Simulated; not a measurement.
# Crystal pulling from the melt: segregation, interface stability, heat balance and point-defect regime, step by step

A worked calculation. Computed by a small Python program that keeps every step. Command: `OMP_NUM_THREADS=1 python calculate.py 3005835 3005836 out.jsonl pull walk`. One thread of a shared host (Intel(R) Xeon(R) Processor @ 2.30GHz), about 0.01 s of CPU time with the checks. Intermediate numbers are printed to about 6 digits and carried at full precision; extremes and crossings named in words are read from the listed rows.

A dilute solute; steady pulling with a flat interface unless it is found unstable.

Inputs (values chosen for the exercise, modelled on aluminium in silicon):
```
quantity                         value          unit
equilibrium coefficient k0       0.002             -
initial melt concentration C0  2.3e+18        1/cm^3
diffusivity in the melt D      0.00014        cm^2/s
kinematic viscosity nu          0.0027        cm^2/s
crystal rotation                     8           rpm
pull rate V                        1.2        mm/min
gradient in the melt G_L            10          K/cm
solid conductivity k_S              20       W/(m K)
melt conductivity k_L             57.2       W/(m K)
latent heat per volume L          4230        J/cm^3
melting point T_m                 1685             K
interface energy gamma            0.31         J/m^2
frozen fraction g                 0.71             -
critical ratio xi_c               0.14  mm^2/(min K)
```

Loss from the melt surface: none.

Constants: k_B = 1.380649e-23 J/K.

## Boundary layer and effective coefficient

delta = 1.61 D^(1/3) nu^(1/6) omega^(-1/2), omega = 2 pi rpm/60; k_eff = k0/[k0 + (1 - k0) exp(-V delta/D)] (Burton, Prim and Slichter); the melt at the interface is enriched by k_eff/k0.

boundary layer delta = 340.829 micrometre

V delta/D = 0.486899

k_eff = 0.00325045

enrichment at the interface = 1.62522

k_eff has moved 0.1 % of the way from k0 to 1. A 10 % ripple of V gives striations of 4.85 % in C_s, since d ln k_eff/d ln V = (1 - k_eff) V delta/D.

## Concentration at the frozen fraction g

Axial profile: C_s = k_eff C0 (1 - g)^(k_eff - 1); bulk melt C_L = C_s/k_eff. Usable fraction: the g at which C_s has changed by 30 % from its first value (0.99 at most).

C_s = 2.56759e+16 1/cm^3

C_L = 7.89919e+18 1/cm^3

usable fraction = 0.231427

C_s rises along the crystal.

## Heat balance and the ratio V/G

k_S G_S = k_L G_L + L V; the largest rate for this G_S, with G_L = 0, is k_S G_S/L. Voronkov: the crystal grows vacancy-rich if V/G_S > xi_c and interstitial-rich if below; at fixed G_L the neutral rate solves V = xi_c G_S(V).

gradient in the solid G_S = 70.9 K/cm

largest rate = 2.01135 mm/min

V/G_S = 0.169252 mm^2/(min K)

neutral pull rate = 0.790523 mm/min

V/G_S is 1.21 xi_c: vacancies survive and can cluster into voids. Latent heat makes up 60 % of the flux.

## Constitutional supercooling

Liquidus slope per concentration (van 't Hoff): |m| = k_B T_m^2 (1 - k0)/L. Solute gradient at the interface: G_C = (V/D) C_s (1 - k0)/k0. Constitutional supercooling sets in when |m| G_C > G_L. Critical C_s from the equality.

|m| = 9.24854e-21 K cm^3

|m| G_C = 1.69278 K/cm

critical C_s = 1.51679e+17 1/cm^3

ratio |m| G_C/G_L = 0.169278

The interface is stable by this test, with a margin of 5.9.

## Morphological stability

Liquidus slope per concentration (van 't Hoff): |m| = k_B T_m^2 (1 - k0)/L. Solute gradient at the interface: G_C = (V/D) C_s (1 - k0)/k0. Constitutional supercooling sets in when |m| G_C > G_L. Mullins-Sekerka for a thick solute layer: a ripple of wave number w grows if S(w) = -Gam w^2 - G* + |m| G_C (w* - V/D)/(w* - (1 - k0) V/D) > 0, Gam = gamma T_m/L, G* = (k_S G_S + k_L G_L)/(k_S + k_L), w* = V/(2D) + sqrt((V/(2D))^2 + w^2). The critical C_s is that at which the maximum of S over w is zero.

critical C_s, Mullins-Sekerka = 3.91605e+17 1/cm^3

wavelength at onset = 1783.75 micrometre

ratio to the constitutional value = 2.58181

The full theory allows 2.58 times more solute: the weighted gradient G* replaces G_L, and capillarity and lateral diffusion help. At g the interface is stable. Caution: the onset wavelength exceeds the stirred boundary layer, so flow cuts off the solute field assumed in this theory.

## Along the crystal

Axial profile: C_s = k_eff C0 (1 - g)^(k_eff - 1); bulk melt C_L = C_s/k_eff.

Axial profile:
```
g     C_s (1/cm^3)  C_s/C_s(0)  the same for k0, no loss  C_s over constitutional limit  C_s over Mullins-Sekerka limit
0.00   7.47602e+15      1.0000                    1.0000                        0.04929                        0.019091
0.20   9.33825e+15      1.2491                    1.2494                        0.06157                        0.023846
0.40   1.24394e+16      1.6639                    1.6650                        0.08201                        0.031765
0.60   1.86345e+16      2.4926                    2.4954                        0.12286                        0.047585
0.75   2.97697e+16      3.9820                    3.9889                        0.19627                        0.076020
0.85   4.95338e+16      6.6257                    6.6414                        0.32657                        0.126489
0.92   9.26862e+16     12.3978                   12.4370                        0.61107                        0.236683
0.97   2.46377e+17     32.9556                   33.1004                        1.62433                        0.629145
```

C_s changes by a factor 33.0 up to g = 0.97, against 33.1 for k0 without loss. The constitutional limit is passed from g = 0.97 on, the full limit nowhere.

Checks made by the program: the striation formula against a difference (relative difference below 1e-10).
